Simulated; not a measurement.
# From G(t) - G(o) back to temperature T

Model: competing polymorphs of an oxide film: bulk, surface, grain-boundary, dopant and field terms. Computed by a small Python program. Command: `OMP_NUM_THREADS=1 python calculate.py 3021017 3021018 out.jsonl polymorph inv`. One thread of a shared host (Intel(R) Xeon(R) Processor @ 2.30GHz), about 0.02 s of CPU time with the checks.

Phases: monoclinic m (reference), polar orthorhombic o, tetragonal t. Free energies per formula unit (f.u.); 1 J/m^2 x angstrom^3/nm = 6.241509 meV.

Inputs (values chosen for the exercise, of the order of those of hafnia and zirconia):
```
quantity,value,unit
energy of the polar phase o over m,50.9,meV/f.u.
energy of the tetragonal phase t over m,98.2,meV/f.u.
entropy of o over m,0.0039,meV/(f.u. K)
entropy of t over m,0.073,meV/(f.u. K)
surface energy of m,3.08,J/m^2
surface energy of o,2.42,J/m^2
surface energy of t,2.34,J/m^2
grain-boundary energy over surface energy,0.64,-
volume per formula unit Omega,35.5,angstrom^3
film thickness h,22,nm
grain radius R,11,nm
dopant content x,5.6,%
shift of o per % of dopant,-5.9,meV/f.u.
shift of t per % of dopant,-13,meV/f.u.
```

Geometry: columnar grains in a film.

Method. Bulk term b = H - T S + (shift) x, zero for m. The undoped bulk turns from m to t at T = H_t/S_t. Area per volume: A = 2/h + f_b/R (two free faces; the side wall 2/R is shared by two grains and carries f_b gamma); G = b + gamma Omega A.

Task: A run gave the result below. Find the temperature T, known to lie between 200 and 500 K.

G(t) - G(o) = -16.48231 meV/f.u.

Result:

Each step takes the trial c = (a f_b - b f_a)/(f_b - f_a), f being the result less the target and a, b, c the logarithms of the listed values; c replaces end b, the old b replaces a if the sign of f changed, and otherwise f_a is halved.

Scan of the range:
```
temperature T (K),G(t) - G(o) (meV/f.u.)
200,-8.9228
233,-11.2031
271,-13.8289
316,-16.9384
368,-20.5316
429,-24.7467
500,-29.6528
```

False position (Illinois rule, in the logarithm of the input) inside the bracket:
```
step,end a,end b,trial,G(t) - G(o) (meV/f.u.)
1,271.000,316.000,308.960,-16.4519
2,316.000,308.960,309.395,-16.4820
3,316.000,309.395,309.405,-16.4826
4,309.395,309.405,309.400,-16.4823
```

G(t) - G(o) falls at every point of a 13-point scan of the range (every second point is shown), so one value fits; it is bracketed by 271 and 316. The scan shows a straight line, so linear interpolation between any two rows gives the answer at once. Answer: temperature T = 309.4 K.

Caution: this is an equilibrium ranking; real films often keep the phase that nucleates first on cooling from t.
